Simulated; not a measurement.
Diffusion-limited precipitation (Ham) of oxygen in silicon, with curvature and internal gettering. Changing the temperature T. Computed by a small Python program. Command: `OMP_NUM_THREADS=1 python calculate.py 3027940 3027941 out.jsonl oxyprecip sweep`. One thread of a shared host (Intel(R) Xeon(R) Processor @ 2.30GHz), about 0.02 s of CPU time with the checks.

N equal spheres grow from a supersaturated solution; each draws the steady flux of an isolated sphere, and the matrix concentration C falls as they grow.

Inputs (values chosen for the exercise, modelled on interstitial oxygen and iron in Czochralski silicon):
```
quantity,value,unit
oxygen concentration C0,8.6e+17,1/cm^3
solubility prefactor,1e+23,1/cm^3
solubility energy,1.53,eV
diffusion prefactor,0.13,cm^2/s
diffusion energy,2.55,eV
oxygen density in the precipitate C_p,4.6e+22,1/cm^3
interface energy gamma,0.41,J/m^2
precipitate density N,9e+08,1/cm^3
starting radius r0,5.9,nm
time t,2.3,h
```

Constants: k_B = 8.617333262e-05 eV/K; k_B = 1.380649e-23 J/K.

Method:
- C* and D are prefactor x exp(-energy/(k_B T)); S = C0/C*; capillary length l = 2 gamma/(C_p k_B T); critical radius r_c = l/ln S (strain ignored).
- Temperatures in kelvin are T(C) + 273.15.
- dr/dt = D (C - C* exp(l/r))/(C_p r), C = C0 - (4 pi/3) N C_p (r^3 - r0^3), integrated adaptively (tolerance 1e-10); oxygen precipitated = C0 - C, its share of the excess = (C0 - C)/(C0 - C*).

One run for each value:
```
temperature T (C),oxygen precipitated (1/cm^3),radius r (nm),supersaturation S,critical radius r_c (nm)
700,3.8440e+11,5.921,7.2129e+02,0.2016
750,1.7049e+12,5.993,2.9573e+02,0.2218
800,6.6684e+12,6.247,1.3175e+02,0.2465
850,2.3993e+13,7.005,6.3079e+01,0.2774
900,8.3556e+13,8.825,3.2157e+01,0.3171
1000,9.6931e+14,17.962,9.7954e+00,0.4444
1050,2.9722e+15,25.885,5.7830e+00,0.5560
1100,7.8075e+15,35.629,3.5477e+00,0.7425
1150,1.5860e+16,45.088,2.2525e+00,1.1172
1200,1.8352e+16,47.331,1.4749e+00,2.2554
```

Give the missing row, temperature T (C) = 950.

Computed row:
```
temperature T (C)  oxygen precipitated (1/cm^3)  radius r (nm)  supersaturation S  critical radius r_c (nm)
950                                  2.8922e+14         12.327         1.7322e+01                    0.3701
```

Interpolating between the two neighbouring rows (linearly) misses most in oxygen precipitated (1/cm^3), by 82 %. Over the rows, oxygen precipitated (1/cm^3) rises from 3.84e11 to 1.84e16; radius r (nm) rises from 5.92 to 47.3; supersaturation S falls from 721 to 1.47. Diffusion speeds up with T while the supersaturation shrinks.

Caution (rows 700, 750, 800, 850, 900): a critical radius of a few angstrom is a cluster of a few atoms, where a continuum interface energy is only a guide.
